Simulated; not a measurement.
# Photoconductance decay in a wafer: bulk and surface recombination modes, and iron detection by pair splitting, step by step

A worked calculation. Computed by a small Python program that keeps every step. Command: `OMP_NUM_THREADS=1 python calculate.py 3111852 3111853 out.jsonl pcd walk`. One thread of a shared host (Intel(R) Xeon(R) Processor @ 2.30GHz), about 0.01 s of CPU time with the checks. Intermediate numbers are printed to about 6 digits and carried at full precision; extremes and crossings named in words are read from the listed rows.

Both faces of the wafer have the same S; injection is low and all coefficients are constant. x runs from -W/2 to W/2.

Inputs (values chosen for the exercise, modelled on p-type silicon):
```
quantity                                   value         unit
thickness W                                  775   micrometre
diffusivity D                               32.3       cm^2/s
bulk lifetime tau_b without iron              59  microsecond
surface recombination velocity S            3500         cm/s
absorption coefficient alpha                1600         1/cm
iron density [Fe]                        2.6e+12       1/cm^3
electron cross section of Fe_i           3.6e-15         cm^2
effective electron cross section of FeB  8.8e-16         cm^2
thermal velocity v_th                    1.1e+07         cm/s
boron density N_A                        4.9e+15       1/cm^3
storage temperature T                        298            K
```

Constants: k_B = 8.617333262e-05 eV/K.

## Newton steps for the first mode

h = S W/(2 D). Solve f(b) = b sin b - h cos b = 0 from b = (pi/2) sqrt(h/(h + pi^2/4)), with f'(b) = (1 + h) sin b + b cos b; four steps.

h = 4.19892

Steps:
```
step        b  residual f(b)
0     1.24665   -1.55611e-01
1     1.27587    3.08327e-04
2     1.27582    9.66823e-10
3     1.27582              0
4     1.27582              0
```

## Decay rates of the even modes

Even modes cos(a x) obey b tan b = S W/(2 D) with b = a W/2, odd modes sin(a x) obey -b cot b = S W/(2 D); each decays at the rate 1/tau_b + D a^2.

The first four even modes: b, surface rate and decay time:
```
n      b_n  surface rate D a^2 (1/s)  decay time (microsecond)
0  1.27582               3.50135e+04                   19.2446
1  3.95668               3.36761e+05                    2.8272
2  6.83413               1.00467e+06                    0.9788
3  9.82853               2.07795e+06                    0.4773
```

## Effective lifetime

tau_eff is the decay time of the first mode. The surface time is 1/(D a^2) of that mode; shortcuts for it are W/(2 S), W^2/(pi^2 D) and their sum, whose error is sum/surface time - 1.

tau_eff = 19.2446 microsecond

surface time = 28.5604 microsecond

W/(2 S) = 11.0714 microsecond

W^2/(pi^2 D) = 18.8409 microsecond

error of the sum = 4.73345 %

tau_eff/tau_b = 0.326180

tau_eff is only 0.33 of tau_b, so it understates the bulk lifetime.

## Weights of the modes

Light from one face makes n(x, 0) proportional to exp(-alpha (x + W/2)). Only even modes carry the thickness average: weight c_n = [sin b/b] int n cos(a x) dx / (int cos^2(a x) dx x mean n), with int exp(-alpha (x + W/2)) cos(a x) dx = [alpha cos b (1 - E) + a sin b (1 + E)]/(alpha^2 + a^2), E = exp(-alpha W), and int cos^2 = W/2 + sin(2 b)/(2 a).

weights c_0 to c_5: 0.382085  0.238233  0.129261  0.073856  0.045779  0.030389

## The decay curve

Mean density = sum_n c_n exp(-t/tau_n) over 60 modes; the local decay time is -1/(d ln n/dt).

Decay:
```
t / (W^2/(pi^2 D))  t (microsecond)  mean density/start  local decay time (microsecond)
0.02                         0.3768            0.721832                          2.1889
0.05                         0.9420            0.595938                          3.7745
0.10                         1.8841            0.489134                          5.8419
0.20                         3.7682            0.379748                          9.1692
0.50                         9.4204            0.242708                         15.9806
1.00                        18.8409            0.143845                         19.0113
2.00                        37.6818            0.053926                         19.2438
```

The local decay time goes from 2.19 to 19.2 microsecond against tau_eff = 19.2. Early on higher modes speed the decay, so a fit must start late.

## Iron from pair splitting

Low-injection rates add: 1/tau = 1/tau_eff + v_th sigma [Fe], with sigma of FeB before and of Fe_i after the pairs are split; [Fe] = C (1/tau_after - 1/tau_before), C = 1/(v_th (sigma_i - sigma_FeB)); a 1 % change needs about [Fe] = 0.01 C/tau_eff. The value for FeB is an effective one that includes re-emission from its level.

lifetime with pairs = 12.9650 microsecond

lifetime after splitting = 6.45483 microsecond

factor C = 3.34225e+13 microsecond/cm^3

drop of the lifetime = 50.2134 %

[Fe] for a 1 % change at this tau_eff = 1.73672e+10 1/cm^3

The other recombination paths cancel in the difference of rates, but they set how large the change is: 50 % is easy to see.

## Pairs form again

Association time tau_a = 5.7e5 (T/N_A) exp(0.66 eV/(k_B T)) s with T in K and N_A in 1/cm^3 (an empirical form); the unpaired share is exp(-t/tau_a).

tau_a = 83.8820 min

time until 5 % have paired = 258.155 s

time until 99 % have paired = 6.43818 h

Checks made by the program: Newton steps against bracketing (relative difference below 1e-10); sum of 400 weights (relative difference 2e-06).
